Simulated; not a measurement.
Changing the pressure p: gas equilibrium in the Si-H-Cl system over solid silicon: deposition, etching and selectivity. Computed by a small Python program. Command: `OMP_NUM_THREADS=1 python calculate.py 3016857 3016858 out.jsonl sicl sweep`. One thread of a shared host (Intel(R) Xeon(R) Processor @ 2.30GHz), about 0.3 s of CPU time with the checks.

Ideal gas over pure silicon; species H2, HCl, SiCl4, SiHCl3, SiH2Cl2, SiCl2; Cl2 and SiH4 are negligible. Pressures in bar.

Inputs (values chosen for the exercise, modelled on the Si-H-Cl system): temperature T = 1000 K; source per H2 in the feed y_s = 0.029; HCl per H2 in the feed y_h = 0; start: log10 p(HCl)/bar = -1.5; largest number of steps = 60.

Silicon source: SiHCl3.

dH of formation from Si, H2, Cl2 (kJ/mol): HCl -94.62, SiCl4 -658.9, SiHCl3 -497.6, SiH2Cl2 -326.1, SiCl2 -171.7

dS of formation (J/(mol K)): HCl 6.17, SiCl4 -128, SiHCl3 -101, SiH2Cl2 -93.3, SiCl2 36.9

Constants: R = 8.314462618 J/(mol K).

Method:
- Per H2: Cl = 3 y_s + y_h, H = 2 + 1 y_s + y_h, Si = y_s. Cl/H is conserved; Si/Cl is not.
- K_i = exp[-(dH_i - T dS_i)/(R T)]. Eliminating Cl2 with HCl, a species SiH_a Cl_c has p = K_i K_HCl^(-c) p(HCl)^c p(H2)^((a - c)/2) =: Q_i p(HCl)^c p(H2)^((a - c)/2).
- Two unknowns: for a trial p(HCl), p(H2) follows from the sum of pressures = p; the residual is r = log10[(sum c p)/(2 p(H2) + sum a p)] - log10(Cl/H), the sums running over all species with c chlorine and a hydrogen atoms, HCl included.
- Newton steps in log10 p(HCl) with a backward difference of 1e-6; where no p(H2) fits (a dash) the trial is lowered by 0.5 and later steps stay below it, by halving; the larger root for p(H2) is taken; stop at |r| < 1e-10.
- (Si/Cl) in equilibrium = sum of silicon species/(sum c p). Yield = 1 - (Si/Cl)eq/(Si/Cl)feed: positive for deposition, negative for etching. The feed is at the boundary when y_s/(Cl per H2) equals the equilibrium ratio.

One run for each value:
```
pressure p (bar)  equilibrium yield  Si/Cl in equilibrium  share of chlorine as HCl
0.003                        0.4134                0.1955                    0.3302
0.022                        0.3012                0.2329                    0.2025
0.058                        0.2506                0.2498                    0.1566
0.16                         0.2011                0.2663                    0.1184
0.42                         0.1574                0.2809                    0.0898
1.1                          0.1169                0.2944                    0.0675
3                            0.0773                0.3076                    0.0497
```

Give the missing row, pressure p (bar) = 0.008.

Computed row:
```
pressure p (bar)  equilibrium yield  Si/Cl in equilibrium  share of chlorine as HCl
0.008                        0.3572                0.2143                    0.2615
```

Interpolating between the two neighbouring rows (the first column on a logarithmic scale, the others too where they are positive) misses most in equilibrium yield, by 0.95 %. Over the rows, equilibrium yield falls from 0.413 to 0.0773; Si/Cl in equilibrium rises from 0.196 to 0.308 (exponent d ln y / d ln x 0.093 between the first rows and 0.044 between the last); share of chlorine as HCl falls from 0.330 to 0.0497 (exponent d ln y / d ln x -0.24 between the first rows and -0.31 between the last). Deposition from the tetra- and trichloride makes more gas molecules than it uses, so low pressure favours it; 2 HCl + Si = SiCl2 + H2 keeps the number and does not respond.

Caution (all rows): at this temperature surface kinetics limit the rate, and the equilibrium yield only bounds the size of the real one.
